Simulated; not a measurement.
# Image-sensor pixel with a pinned photodiode, signal and noise: what changes with what

A buried n layer between a heavily doped p+ surface layer and a p layer is emptied into a floating diffusion, read through a source follower with correlated double sampling (reset noise cancelled). One-dimensional abrupt junctions; no blooming, lag or crosstalk.

Inputs (values chosen for the exercise); material values close to those of silicon: temperature T = 273 K; band gap Eg = 1.11 eV; relative permittivity of the semiconductor eps_r = 11.6; conduction-band density of states at T Nc = 2.47e19 cm^-3; valence-band density of states at T Nv = 2.32e19 cm^-3; photodiode area A = 0.72 um^2; doping of the buried n layer Nn = 7.3e16 cm^-3; thickness of that layer a = 340 nm; doping of the p layer below Np = 9.1e15 cm^-3; built-in voltage Vb = 0.8 V; floating-diffusion capacitance Cf = 1.2 fF; usable swing of the floating diffusion dV = 0.8 V; source-follower gain As = 0.92; read noise at the output vn = 120 uV; absorption coefficient (light near 750 nm) al = 0.127 1/um; optical loss before the silicon Rf = 0.15; dead layer x1 = 0.1 um; depth of collection x2 = 2.5 um; generation lifetime tg = 0.0068 s; depleted depth Wd = 1.3 um; diffusion dark flux per ni^2 Jd = 1.5e7 x 1e-20 cm^4/s; gain non-uniformity pr = 0.6 %; exposure ti = 1 ms; photons on the photodiode per exposure Ph = 66.

Constants: q = 1.602176634e-19 C, kB = 1.380649e-23 J/K, Vt = kB T/q, eps0 = 8.8541878128e-14 F/cm where lengths are in cm. Results are converted to the units shown.

Each table varies one quantity; the others keep the values above.

## Signal-to-noise ratio against light level

conversion gain CG = q As/Cf; read noise in electrons vn/CG. QE = (1 - Rf)[exp(-al x1) - exp(-al x2)]. ni = sqrt(Nc Nv) exp(-Eg/(2 Vt)), Eg in volts; dark rates ni Wd A/tg (generation) and Jd ni^2 A (diffusion). Signal S = QE Ph; variance = S + dark rate x ti + (vn/CG)^2 + (pr S)^2; SNR = 20 log10(S/noise). The slope is d ln(S/noise)/d ln S.

Signal-to-noise ratio against light level:
```
Ph,S (electrons),noise (electrons),SNR (dB),slope
4.5,0.9923,1.395,-2.961,0.7451
13,2.867,1.955,3.325,0.6249
39,8.600,3.091,8.886,0.5498
120,26.46,5.238,14.07,0.5169
340,74.97,8.725,18.68,0.5049
1000,220.5,14.94,23.38,0.4982
3000,661.5,26.04,28.10,0.4891
8800,1940,45.57,32.58,0.4676
26000,5733,83.17,36.77,0.4145
```

What does the table show?

The SNR rises from -2.96 to 36.8 dB, and the slope falls from 0.745 to 0.415: 1 where read and dark noise rule, 1/2 for photon shot noise, 0 at the ceiling 1/pr = 44.4 dB. Shot noise equals the noise floor at S = 0.955 electrons and the non-uniformity at S = 27800.

## Effect of the depth of collection

With k = 1 + Nn/Np, the two depletion regions meet at depth x = a sqrt(k)/(1 + sqrt(k)) from the p+ side; pinning voltage Vp = q Nn x^2/(2 eps0 eps_r) - Vb. Electrons in the diode at zero bias: Nn A [a - x0 (1 + 1/sqrt(k))], x0 = sqrt(2 eps0 eps_r Vb/(q Nn)). Floating-diffusion limit Cf dV/q; full well FW is the smaller of the two; conversion gain CG = q As/Cf; read noise in electrons vn/CG. Signal S = QE Ph; variance = S + dark rate x ti + (vn/CG)^2 + (pr S)^2; SNR = 20 log10(S/noise); dynamic range 20 log10(FW/noise at S = 0).

The same in every row: Vp (V) = 2.905; FW (electrons) = 5992; read noise (electrons) = 0.9769; dark rate (electrons/s) = 0.1891; dynamic range (dB) = 75.75.

Effect of the depth of collection:
```
x2 (um),QE,SNR (dB)
0.8,0.07139,5.930
1.3,0.1186,8.437
2,0.1799,10.41
3.2,0.2731,12.33
5,0.3888,13.93
8,0.5315,15.33
13,0.6762,16.40
20,0.7722,16.98
```

As x2 goes from 0.8 to 20 um, the SNR rises from 5.93 to 17.0 dB and the dynamic range stays at 75.8 dB. QE rises from 0.0714 to 0.772; the absorption length is 7.87 um. In every row Vp passes 2 V, too high to empty the diode fully into a floating diffusion at usual supplies.

A small program, `OMP_NUM_THREADS=1 python calculate.py 2630047 2630048 out.jsonl`; Intel Xeon 2.30GHz, shared host, one thread, about 0.01 s.
